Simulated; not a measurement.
## Repeaters on a long line

k repeaters of size h (resistance R0/h, input and output capacitance h C0 each) cut the line into k parts: t = k [0.69 (R0/h)(c Lr/k + 2 h C0) + 0.38 r c (Lr/k)^2 + 0.69 r (Lr/k) h C0]. The best size is h = sqrt(R0 c/(r C0)) for any k. Switched capacitance c Lr + 2 k h C0.

Values chosen for this exercise: resistance of a unit repeater R0 = 6600 ohm; input capacitance of a unit repeater C0 = 0.29 fF; length of the long line Lr = 380 um.

r = 222.945 ohm/um
c = 0.156579 fF/um

The same in every row: best h = 3.998.

Results:
```
k	t at best h (ps)	t at h/2 (ps)	capacitance at best h (fF)	capacitance at h/2 (fF)
1	2054	2088	61.82	60.66
4	625.0	658.9	68.78	64.14
8	396.1	430.0	78.05	68.78
20	284.2	318.0	105.9	82.69
27	277.8	311.7	122.1	90.80
38	286.3	320.2	147.6	103.6
54	313.7	347.5	184.7	122.1
81	373.1	407.0	247.3	153.4
```

Estimate the missing row, k = 13.

Computed row:
```
k	t at best h (ps)	t at h/2 (ps)	capacitance at best h (fF)	capacitance at h/2 (fF)
13	317.2	351.1	89.64	74.57
```

With this row back in the table: The delay goes from 2050 through a minimum of 278 (at k = 27 among the rows listed) to 373 ps; the continuous optimum is k = Lr sqrt(0.38 r c/(1.38 R0 C0)) = 26.9. At the best row, halving their size costs 12.2 % in delay and saves 25.6 % of the switched capacitance.

A small program, about 0.01 s, one thread, Intel Xeon 2.30GHz (shared host): `OMP_NUM_THREADS=1 python calculate.py 2100167 2100168 out.jsonl`
